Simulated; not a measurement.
Worked calculation: MOS capacitor with interface traps: C-V stretch-out, conductance peak and subthreshold swing. Computed by a small Python program that keeps every step. Command: `OMP_NUM_THREADS=1 python calculate.py 3000823 3000824 out.jsonl mostraps walk`. One thread of a shared host (Intel(R) Xeon(R) Processor @ 2.30GHz), about 0.01 s of CPU time with the checks. Intermediate numbers are printed to about 7 digits and carried at full precision; extremes and crossings named in words are read from the listed rows.

Energies at the interface are counted from the valence band. psi > 0 means bending towards depletion, so the surface potential is -psi. Boltzmann statistics, full ionisation, no quantum confinement. Traps are neutral when filled up to E_n, with a sharp (zero-temperature) occupation.

Inputs (values chosen for the exercise, modelled on beta-Ga2O3, with an insulator like Al2O3):
```
quantity                              value         unit
gap E_g                                4.76           eV
electron mass m_e                     0.274          m_0
valleys M_c                               1            -
hole mass m_h                          2.92          m_0
dielectric constant eps_s              10.5            -
doping N                            1.8e+17        cm^-3
insulator constant eps_ox              8.99            -
insulator thickness t_ox                 45           nm
work-function difference phi_ms        0.71            V
fixed charge N_f                    1.2e+12        cm^-2
trap density D_0                    3.7e+11  cm^-2 eV^-1
neutrality level E_n                   2.78           eV
capture cross-section sigma           3e-17         cm^2
band bending towards depletion psi     0.25            V
temperature T                           350            K
edge density D_1                    8.5e+12  cm^-2 eV^-1
tail width w                          0.049           eV
```

Substrate: n-type. Trap spectrum: U-shaped.

Constants: m_0 = 9.1093837015e-31 kg; k_B = 1.380649e-23 J/K; h = 6.62607015e-34 J s; k_B = 8.617333262e-05 eV/K; eps_0 = 8.8541878128e-12 F/m; e = 1.602176634e-19 C.

## Substrate and insulator

N_c = 2 M_c (2 pi m_e k_B T/h^2)^(3/2) and N_v = 2 (2 pi m_h k_B T/h^2)^(3/2), masses in units of m_0. n_i = sqrt(N_c N_v) exp(-E_g/2 k_B T); E_F = E_g - k_B T ln(N_c/N); phi_B = (k_B T/e) ln(N/n_i); L_D = sqrt(eps_s eps_0 k_B T/(e^2 N)); C_ox = eps_ox eps_0/t_ox.

k_B T = 0.03016067 eV

n_i = 1.434996e-15 cm^-3

bulk E_F = 4.662680 eV

phi_B = 2.229155 V

Debye length L_D = 9.860479 nm

C_ox = 0.1768870 microF/cm^2

effective density of states of the majority band = 4.535426e+18 cm^-3

## Charges at the given band bending

With u = psi/k_B T and r = (n_i/N)^2: F = sqrt(exp(-u) + u - 1 + r (exp(u) - u - 1)); Q_s = +sign(u) sqrt(2) eps_s eps_0 (k_B T/e) F/L_D; C_s = (eps_s eps_0/(sqrt(2) L_D)) |1 - exp(-u) + r (exp(u) - 1)|/F; at high frequency, below strong inversion, the terms in r are dropped. D(E) = D_0 + D_1 [exp(-E/w) + exp(-(E_g - E)/w)]. E_F at the interface is E_s = E_F - psi; Q_it = -e int from E_n to E_s of D(E) dE; C_it = e D(E_s) (per volt); V_G = phi_ms - psi - (Q_s + Q_it + e N_f)/C_ox.

E_s = 4.412680 eV

Q_s = 0.1085765 microC/cm^2

C_s = 0.2468744 microF/cm^2

C_s at high frequency = 0.2468744 microF/cm^2

D(E_s) = 3.770969e+11 cm^-2 eV^-1

Q_it = -0.09684186 microC/cm^2

C_it = 0.06041759 microF/cm^2

gate voltage V_G = -0.6932548 V

The traps hold negative charge because E_s lies above E_n. Caution: traps deeper than about 24 k_B T and minority carriers reach equilibrium slowly or not at all, so the charges here are limits for very slow sweeps.

## Capacitances, high-low extraction and swing

C_LF = [1/C_ox + 1/(C_s + C_it)]^-1; C_HF = [1/C_ox + 1/C_s(HF)]^-1; high-low estimate D = [(1/C_LF - 1/C_ox)^-1 - (1/C_HF - 1/C_ox)^-1]/e; stretch-out |dV_G/d psi| = 1 + (C_s + C_it)/C_ox; swing factor at this bending (the subthreshold swing when psi lies between phi_B and 2 phi_B) S = ln(10) (k_B T/e)(1 + (C_s(HF) + C_it)/C_ox).

C_LF = 0.1122642 microF/cm^2

C_HF = 0.1030506 microF/cm^2

high-low estimate of D = 3.770969e+11 cm^-2 eV^-1

stretch-out = 2.737222

swing factor S = 190.0932 mV/decade

The traps add 23.72 mV/decade to the swing, whose thermal limit is 69.4; psi is below phi_B, so S is not yet the subthreshold swing of a transistor.

## Conductance peak

v = sqrt(3 k_B T/m) with the majority mass; surface density n_s = N exp(-psi/k_B T); tau = 1/(sigma v n_s); for a continuum of levels G_p/omega = C_it ln(1 + omega^2 tau^2)/(2 omega tau), which peaks at omega tau = 1.98, the frequency 1.98/(2 pi tau); potential fluctuations are left out.

v = 2.409997e+07 cm/s

n_s = 4.523045e+13 cm^-3

trap time constant = 3.057956e-05 s

peak frequency = 10305.14 Hz

peak of G_p/omega = 0.02431029 microF/cm^2

The peak lies inside the usual window of 100 Hz to 1 MHz.

## The C-V curve with and without traps

C/C_ox = 1/(1 + C_ox/(C_s + C_it)) at low frequency; without traps C_it = Q_it = 0; the high-frequency column uses C_s(HF) alone.

Along the curve:
```
psi (V)  E_s (eV)    V_G (V)  V_G, no traps (V)  C_LF/C_ox  C_LF/C_ox, no traps  C_HF/C_ox  D (cm^-2 eV^-1)
-0.0754  4.738080   1.265780           0.368380  0.9513631            0.9346544  0.9346544     5.804244e+12
0.0151   4.647580   0.197615          -0.466310  0.8497183            0.8195833  0.8195833     1.227085e+12
0.2400   4.422680  -0.665714          -1.216615  0.6391707            0.5882025  0.5882025     3.787036e+11
0.4670   4.195680  -1.234719          -1.709163  0.5699958            0.4975757  0.4975757     3.700847e+11
0.6930   3.969680  -1.737035          -2.135735  0.5325166            0.4456702  0.4456702     3.700008e+11
0.9200   3.742680  -2.209200          -2.531826  0.5071530            0.4096446  0.4096446     3.700000e+11
1.1500   3.512680  -2.666714          -2.912259  0.4881449            0.3821614  0.3821614     3.700000e+11
1.3700   3.292680  -3.090425          -3.262241  0.4738559            0.3612214  0.3612214     3.700000e+11
1.6000   3.062680  -3.522419          -3.617154  0.4616579            0.3431522  0.3431522     3.700000e+11
```

The same range of bending takes 4.788 V with traps and 3.986 V without: a stretch-out of 20.1 %. The minimum of C_LF/C_ox among these rows rises from 0.343 to 0.462. Fixed charge shifts both curves rigidly by -1.087 V, while the shift from trap charge keeps one sign here and varies with the bending. Caution: with a gap of more than 50 k_B T deep traps and minority carriers reach equilibrium slowly or not at all, so this curve is a limit for very slow sweeps.

Checks made by the program: C_s against a finite difference of Q_s (relative difference 3e-10); C_it against a finite difference of Q_it (relative difference below 1e-10).
